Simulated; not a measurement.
# MOS capacitor with interface traps: C-V stretch-out, conductance peak and subthreshold swing, step by step

A worked calculation. Computed by a small Python program that keeps every step. Command: `OMP_NUM_THREADS=1 python calculate.py 3019890 3019891 out.jsonl mostraps walk`. One thread of a shared host (Intel(R) Xeon(R) Processor @ 2.30GHz), about 0.01 s of CPU time with the checks. Intermediate numbers are printed to about 5 digits and carried at full precision; extremes and crossings named in words are read from the listed rows.

Energies at the interface are counted from the valence band. psi > 0 means bending towards depletion, so the surface potential is -psi. Boltzmann statistics, full ionisation, no quantum confinement. Traps are neutral when filled up to E_n, with a sharp (zero-temperature) occupation.

Inputs (values chosen for the exercise, modelled on beta-Ga2O3, with an insulator like HfO2):
```
quantity,value,unit
gap E_g,4.84,eV
electron mass m_e,0.273,m_0
valleys M_c,1,-
hole mass m_h,2.91,m_0
dielectric constant eps_s,10.1,-
doping N,8.9e+15,cm^-3
insulator constant eps_ox,21.4,-
insulator thickness t_ox,15,nm
work-function difference phi_ms,0.44,V
fixed charge N_f,1.9e+12,cm^-2
trap density D_0,4e+12,cm^-2 eV^-1
neutrality level E_n,1.86,eV
capture cross-section sigma,2e-16,cm^2
band bending towards depletion psi,0.4,V
temperature T,200,K
edge density D_1,1.2e+14,cm^-2 eV^-1
tail width w,0.12,eV
```

Substrate: n-type. Trap spectrum: U-shaped.

Constants: m_0 = 9.1093837015e-31 kg; k_B = 1.380649e-23 J/K; h = 6.62607015e-34 J s; k_B = 8.617333262e-05 eV/K; eps_0 = 8.8541878128e-12 F/m; e = 1.602176634e-19 C.

## Substrate and insulator

N_c = 2 M_c (2 pi m_e k_B T/h^2)^(3/2) and N_v = 2 (2 pi m_h k_B T/h^2)^(3/2), masses in units of m_0. n_i = sqrt(N_c N_v) exp(-E_g/2 k_B T); E_F = E_g - k_B T ln(N_c/N); phi_B = (k_B T/e) ln(N/n_i); L_D = sqrt(eps_s eps_0 k_B T/(e^2 N)); C_ox = eps_ox eps_0/t_ox.

k_B T = 0.017235 eV

n_i = 1.1999e-42 cm^-3

bulk E_F = 4.7471 eV

phi_B = 2.2965 V

Debye length L_D = 32.877 nm

C_ox = 1.2632 microF/cm^2

effective density of states of the majority band = 1.9484e+18 cm^-3

## Charges at the given band bending

With u = psi/k_B T and r = (n_i/N)^2: F = sqrt(exp(-u) + u - 1 + r (exp(u) - u - 1)); Q_s = +sign(u) sqrt(2) eps_s eps_0 (k_B T/e) F/L_D; C_s = (eps_s eps_0/(sqrt(2) L_D)) |1 - exp(-u) + r (exp(u) - 1)|/F; at high frequency, below strong inversion, the terms in r are dropped. D(E) = D_0 + D_1 [exp(-E/w) + exp(-(E_g - E)/w)]. E_F at the interface is E_s = E_F - psi; Q_it = -e int from E_n to E_s of D(E) dE; C_it = e D(E_s) (per volt); V_G = phi_ms - psi - (Q_s + Q_it + e N_f)/C_ox.

E_s = 4.3471 eV

Q_s = 0.031244 microC/cm^2

C_s = 0.040814 microF/cm^2

C_s at high frequency = 0.040814 microF/cm^2

D(E_s) = 5.9743e+12 cm^-2 eV^-1

Q_it = -1.6319 microC/cm^2

C_it = 0.95719 microF/cm^2

gate voltage V_G = 1.0661 V

The traps hold negative charge because E_s lies above E_n. Caution: traps deeper than about 24 k_B T and minority carriers reach equilibrium slowly or not at all, so the charges here are limits for very slow sweeps.

## Capacitances, high-low extraction and swing

C_LF = [1/C_ox + 1/(C_s + C_it)]^-1; C_HF = [1/C_ox + 1/C_s(HF)]^-1; high-low estimate D = [(1/C_LF - 1/C_ox)^-1 - (1/C_HF - 1/C_ox)^-1]/e; stretch-out |dV_G/d psi| = 1 + (C_s + C_it)/C_ox; swing factor at this bending (the subthreshold swing when psi lies between phi_B and 2 phi_B) S = ln(10) (k_B T/e)(1 + (C_s(HF) + C_it)/C_ox).

C_LF = 0.55752 microF/cm^2

C_HF = 0.039536 microF/cm^2

high-low estimate of D = 5.9743e+12 cm^-2 eV^-1

stretch-out = 1.7901

swing factor S = 71.037 mV/decade

The traps add 30.07 mV/decade to the swing, whose thermal limit is 39.7; psi is below phi_B, so S is not yet the subthreshold swing of a transistor.

## Conductance peak

v = sqrt(3 k_B T/m) with the majority mass; surface density n_s = N exp(-psi/k_B T); tau = 1/(sigma v n_s); for a continuum of levels G_p/omega = C_it ln(1 + omega^2 tau^2)/(2 omega tau), which peaks at omega tau = 1.98, the frequency 1.98/(2 pi tau); potential fluctuations are left out.

v = 1.8251e+07 cm/s

n_s = 7.4103e+05 cm^-3

trap time constant = 369.70 s

peak frequency = 8.5239e-04 Hz

peak of G_p/omega = 0.38515 microF/cm^2

The peak lies below 100 Hz: these traps are too slow for the usual window and need a higher temperature.

## The C-V curve with and without traps

C/C_ox = 1/(1 + C_ox/(C_s + C_it)) at low frequency; without traps C_it = Q_it = 0; the high-frequency column uses C_s(HF) alone.

Along the curve:
```
psi (V),E_s (eV),V_G (V),"V_G, no traps (V)",C_LF/C_ox,"C_LF/C_ox, no traps",C_HF/C_ox,D (cm^-2 eV^-1)
-0.04310,4.7902,2.9505,0.2576,0.91762,0.36631,0.36631,8.3259e+13
0.00862,4.7385,2.4330,0.1887,0.87840,0.15508,0.15508,5.5507e+13
0.24000,4.5071,1.3971,-0.0599,0.59995,0.04063,0.04063,1.1490e+13
0.46700,4.2801,0.9502,-0.2948,0.40491,0.02894,0.02894,5.1296e+12
0.69300,4.0541,0.5889,-0.5269,0.35627,0.02374,0.02374,4.1718e+12
0.92000,3.8271,0.2394,-0.7590,0.34712,0.02060,0.02060,4.0259e+12
1.15000,3.5971,-0.1122,-0.9935,0.34495,0.01844,0.01844,4.0038e+12
1.37000,3.3771,-0.4478,-1.2175,0.34409,0.01690,0.01690,4.0006e+12
1.60000,3.1471,-0.7983,-1.4513,0.34350,0.01564,0.01564,4.0001e+12
```

The same range of bending takes 3.749 V with traps and 1.709 V without: a stretch-out of 119.4 %. The minimum of C_LF/C_ox among these rows rises from 0.016 to 0.344. Fixed charge shifts both curves rigidly by -0.241 V, while the shift from trap charge keeps one sign here and varies with the bending. Caution: with a gap of more than 50 k_B T deep traps and minority carriers reach equilibrium slowly or not at all, so this curve is a limit for very slow sweeps.

Checks made by the program: C_s against a finite difference of Q_s (relative difference below 1e-10); C_it against a finite difference of Q_it (relative difference 4e-10).
